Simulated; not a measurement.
# From tunnel current density back to reverse bias V_R

Model: band-to-band tunnelling and avalanche in a reverse-biased abrupt junction. Computed by a small Python program. Command: `OMP_NUM_THREADS=1 python calculate.py 3008186 3008187 out.jsonl zener inv`. One thread of a shared host (Intel(R) Xeon(R) Processor @ 2.30GHz), about 0.01 s of CPU time with the checks.

Direct Kane tunnelling in the local field (for indirect gaps the mass is an effective fit) and one ionisation coefficient for both carriers. N is the doping of the light side, or N_A N_D/(N_A + N_D) for the symmetric junction; the built-in voltage is taken as E_g/e.

Inputs (values chosen for the exercise, modelled on GaAs):
```
quantity                                     value    unit
band gap at 300 K, E_g                        1.42      eV
gap narrowing with temperature, -dE_g/dT      0.44   meV/K
reduced tunnelling mass m_r                  0.068     m_0
permittivity eps                              12.9       -
ionisation prefactor a                     2.7e+06    1/cm
ionisation field at 300 K, b              1.94e+06    V/cm
relative rise of b with temperature              7  1e-4/K
effective doping N                         2.4e+17  1/cm^3
temperature T                                  300       K
```

Junction: one-sided.

Constants: eps_0 = 8.8541878128e-12 F/m; e = 1.602176634e-19 C; m_0 = 9.1093837015e-31 kg; hbar = 1.054571817e-34 J s.

Method:
- E_g(T) = E_g - (T - 300 K)(-dE_g/dT); b(T) = b [1 + (rise)(T - 300 K)]; w = sqrt(2 eps eps_0 (V_R + E_g/e)/(e N)); F_m = 2 (V_R + E_g/e)/w; the field falls linearly from F_m to 0 across w.
- Kane: G(F) = A F^2 exp(-B/F), A = e^2 sqrt(m_r)/(18 pi hbar^2 sqrt(E_g)), B = pi sqrt(m_r) E_g^(3/2)/(2 e hbar), SI units; J = e int G dx x V_R/(V_R + E_g/e), the last factor making J vanish at zero bias; int G dx = (w/F_m) int_0^F_m G dF by 64 Gauss-Legendre points.
- Avalanche: I = (w/F_m) int_0^F_m a exp(-b/F) dF by 64 Gauss-Legendre points, M = 1/(1 - I), breakdown at I = 1.

Task: A run gave the result below. Find the reverse bias V_R, known to lie between 0.77 and 1.5 V.

tunnel current density = 5.814339e-22 A/cm^2

Result:

Each step takes the trial c = (a f_b - b f_a)/(f_b - f_a), f being the result less the target and a, b, c the logarithms of the listed values; c replaces end b, the old b replaces a if the sign of f changed, and otherwise f_a is halved.

Scan of the range:
```
reverse bias V_R (V)  tunnel current density (A/cm^2)
0.770                                     1.16434e-23
0.861                                     5.05828e-23
0.962                                     2.32680e-22
1.070                                     1.06837e-21
1.200                                     5.87604e-21
1.340                                     3.20608e-20
1.500                                     1.91191e-19
```

False position (Illinois rule, in the logarithm of the input) inside the bracket:
```
step    end a    end b    trial  tunnel current density (A/cm^2)
1     0.96200  1.07000  1.00568                      4.36489e-22
2     1.07000  1.00568  1.02008                      5.35063e-22
3     1.07000  1.02008  1.02791                      5.97198e-22
4     1.02008  1.02791  1.02592                      5.80766e-22
5     1.02791  1.02592  1.02600                      5.81425e-22
6     1.02791  1.02600  1.02600                      5.81443e-22
7     1.02600  1.02600  1.02600                      5.81434e-22
```

Tunnel current density rises at every point of a 13-point scan of the range (every second point is shown), so one value fits; it is bracketed by 0.962 and 1.07. Answer: reverse bias V_R = 1.026 V.
